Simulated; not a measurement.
Inside a calculation. Model: sublimation growth of silicon carbide: vapour species, transport through an inert gas, growth rate and heat balance. Computed by a small Python program that keeps every step. Command: `OMP_NUM_THREADS=1 python calculate.py 3120228 3120229 out.jsonl pvt walk`. One thread of a shared host (Intel(R) Xeon(R) Processor @ 2.30GHz), about 0.01 s of CPU time with the checks. Intermediate numbers are printed to about 7 digits and carried at full precision; extremes and crossings named in words are read from the listed rows.

One-dimensional transport from source to seed; both surfaces are in equilibrium with SiC and carbon. Silicon is in excess in the vapour, so the carbon flux sets the growth. Molar volume of SiC 12.47 cm^3/mol; masses 28.09, 68.18 and 52.11 g/mol for Si, Si2C and SiC2.

Inputs (values chosen for the exercise, of the order of those over SiC in contact with graphite): A(Si) = 12.82; B(Si) = 27540 K; A(Si2C) = 14.93; B(Si2C) = 34140 K; A(SiC2) = 15.06; B(SiC2) = 34140 K; seed temperature T = 2360 K; source less seed temperature = 130 K; gap L = 5.8 cm; inert gas pressure p = 230 Pa; diffusivity at 273 K and 1e5 Pa = 0.1 cm^2/s; temperature exponent of D = 1.68; sticking coefficient alpha = 1; thermal conductivity of the crystal = 0.16 W/(cm K); heat released per mole of SiC = 596 kJ/mol; boule length = 3 cm.

Constants: k_B = 1.380649e-23 J/K; u = 1.6605390666e-27 kg; N_A = 6.02214076e+23 1/mol.

## Vapour at seed and source

log10(p_i/Pa) = A_i - B_i/T. Si/C = (p_Si + 2 p_Si2C + p_SiC2)/(p_Si2C + 2 p_SiC2); the carbon carried is p_Si2C + 2 p_SiC2.

pressures at the seed (Pa): Si 14.14192, Si2C 2.91004, SiC2 3.92553

pressures at the source (Pa): Si 57.51207, Si2C 16.56367, SiC2 22.34378

Si/C in the vapour at the seed = 2.219804

total at the source = 96.41953 Pa

ratio of carbon carried, source over seed = 5.691914

Si is the main species at the seed. Caution: the vapour is not dilute in the inert gas, so convective (Stefan) flow, left out here, raises the flux.

## Transport and growth rate

D = D0 (T_m/273)^n (1e5/p) at the mean temperature T_m. Flux of species i: J_i = (p_source - p_seed)/(R_d + R_i), R_d = k_B T_m L/D, R_i = 2 sqrt(2 pi m_i k_B T_m)/alpha for the two surfaces. Growth rate = (J_Si2C + 2 J_SiC2) V_m/N_A. Excess silicon = (J_Si + 2 J_Si2C + J_SiC2)/(J_Si2C + 2 J_SiC2) - 1.

D = 1705.433 cm^2/s

R_d/R_i for SiC2 = 42.19741

fluxes (1/(cm^2 s)): Si 3.743787e+17, Si2C 1.167466e+17, SiC2 1.580113e+17

growth rate = 0.3226074 mm/h

excess silicon per SiC grown = 0.7697270

time for the boule at this rate = 92.99229 h

Diffusion through the gas limits the rate. These fluxes carry 0.77 silicon atoms per SiC beyond what growth needs; they must escape or react with the walls, and the source is left rich in carbon.

## Self-heating of the growth face

The heat of growth q = rate x heat/V_m must flow back through the boule and raises its face by q h/k. With the back of the boule held at T, the face sits at T + x where x = q(T + x, dT - x) h/k; other heat flows are left out.

heat of growth at the first rate = 0.4283035 W/cm^2

rise of the face x = 7.839380 K

rate with self-heating = 0.3149221 mm/h

loss of rate = 2.382247 %

## Pressure as the throttle

The formulas are those given above.

Against the inert gas pressure:
```
p (Pa)    D (cm^2/s)  R_d/R_i for SiC2   rate (mm/h)
10      3.922496e+04      1.834670e+00  4.856353e+00
30      1.307499e+04      5.504011e+00  2.132024e+00
100     3.922496e+03      1.834670e+01  7.195276e-01
300     1.307499e+03      5.504011e+01  2.487266e-01
1000    3.922496e+02      1.834670e+02  7.559826e-02
3000    1.307499e+02      5.504011e+02  2.529437e-02
10000   3.922496e+01      1.834670e+03  7.598331e-03
30000   1.307499e+01      5.504011e+03  2.533733e-03
80000   4.903120e+00      1.467736e+04  9.502619e-04
```

The exponent d ln(rate)/d ln p is -0.75 between the first rows and -1.00 between the last; R_d equals R_i at p = 5.5 Pa. At 8e4 Pa the rate is 0.013 of that at 1000 Pa, which is why a high pressure can hold growth back during heat-up. Rows with p below a few times 96 Pa, the vapour pressure of the source, are outside the dilute model.

Checks made by the program: small-dT limit of the rate against the derivative of the pressures (relative difference 7e-06).
